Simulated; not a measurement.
# Silicon, its oxide and volatile SiO: active and passive oxidation, oxide removal in vacuum and hydrogen, step by step

A worked calculation. Computed by a small Python program that keeps every step. Command: `OMP_NUM_THREADS=1 python calculate.py 3016404 3016405 out.jsonl sioeq walk`. One thread of a shared host (Intel(R) Xeon(R) Processor @ 2.30GHz), about 0.01 s of CPU time with the checks. Intermediate numbers are printed to about 6 digits and carried at full precision; extremes and crossings named in words are read from the listed rows.

Ideal gases, pure solids, standard pressure 1e5 Pa; N_Si = 49.9 atoms/nm^3, N_ox = 22.1 SiO2/nm^3, masses SiO 44.085 u and O2 31.998 u.

Inputs (values chosen for the exercise, modelled on the Si-O-H system):
```
quantity                              value       unit
dH of Si + SiO2 -> 2 SiO(g)           699.2     kJ/mol
dS of Si + SiO2 -> 2 SiO(g)             331  J/(mol K)
temperature T                          1160          K
total pressure p                          1         Pa
oxidant fraction y                       24        ppm
sticking coefficient s                0.013          -
oxide thickness d                       2.6         nm
evaporation coefficient alpha of SiO  0.012          -
```

Ambient: O2 at low pressure (molecular flow).

Constants: R = 8.314462618 J/(mol K); u = 1.6605390666e-27 kg; k_B = 1.380649e-23 J/K; e = 1.602176634e-19 C; N_A = 6.02214076e+23 1/mol.

## SiO pressure over Si and SiO2

At the Si/SiO2 contact p_eq(SiO) = 1e5 Pa x exp[-(dH - T dS)/(2 R T)]. Free evaporation: flux = alpha p_eq/sqrt(2 pi M k_B T); two SiO remove one SiO2, so the oxide thins at flux/(2 N_ox).

p_eq(SiO) = 0.00798972 Pa

evaporation flux = 1.11708 1/(nm^2 s)

thinning rate = 0.0252732 nm/s

time to remove the oxide in vacuum = 102.876 s

p_eq rises a decade for each 74 K. Caution: real oxides go by voids that nucleate and spread, which takes longer than uniform thinning.

## Active or passive

At the Si/SiO2 contact p_eq(SiO) = 1e5 Pa x exp[-(dH - T dS)/(2 R T)]. Molecular flow: each O2 that sticks makes two SiO. The surface stays bare (active) while 2 s p_ox/sqrt(M_O2) < alpha p_eq/sqrt(M_SiO), so p_c = alpha p_eq sqrt(M_O2/M_SiO)/(2 s). Etch rate when active = 2 s x flux of O2/N_Si. p_ox = y p.

oxidant pressure p_ox = 2.40e-05 Pa

critical pressure p_c = 0.00314163 Pa

p_ox/p_c = 0.00763934

etch rate at min(p_ox, p_c) = 0.0102610 nm/min

temperature above which the surface stays bare = 1022.50 K

Active: the surface is free of oxide and is etched in step with the oxidant pressure.

## Removing the oxide in this ambient

The net loss of SiO is the evaporation flux alpha p_eq/sqrt(2 pi M k_B T) times (1 - p_ox/p_c); time = 2 N_ox d/flux; none if the net flux is not positive (shown as 0).

net flux of SiO = 1.10854 1/(nm^2 s)

bake time = 103.668 s

The bake takes 1.0 times as long as in vacuum.

## The boundary against temperature

The formulas are those given above.

Boundary:
```
T (K)  p_eq(SiO) (Pa)     p_c (Pa)  largest etch rate, at p_ox = p_c (nm/min)  state at p_ox
973       7.53469e-06  2.96271e-06                                1.38305e-03        passive
1048      1.66022e-04  6.52815e-05                                2.93641e-02         active
1123      2.42030e-03  9.51683e-04                                4.13532e-01         active
1198      2.52270e-02  9.91948e-03                                4.17318e+00         active
1273      1.99484e-01  7.84391e-02                                3.20129e+01         active
1348      1.25320e+00  4.92772e-01                                1.95437e+02         active
1423      6.48642e+00  2.55052e+00                                9.84540e+02         active
1498      2.84770e+01  1.11974e+01                                4.21279e+03         active
```

From 973 to 1498 K the tolerated oxidant rises by 6.6 decades, with the slope dH/2 = 3.62 eV. The given ambient is active in 7 of the eight rows. At 973 K a bare surface needs under 3.0e-6 Pa of oxidant, which is why cool epitaxy needs ultraclean gas, low pressure or high vacuum. Caution: above about 1 Pa the flow is no longer molecular, so the hottest rows are out of range.

Checks made by the program: van 't Hoff slope (relative difference below 1e-10).
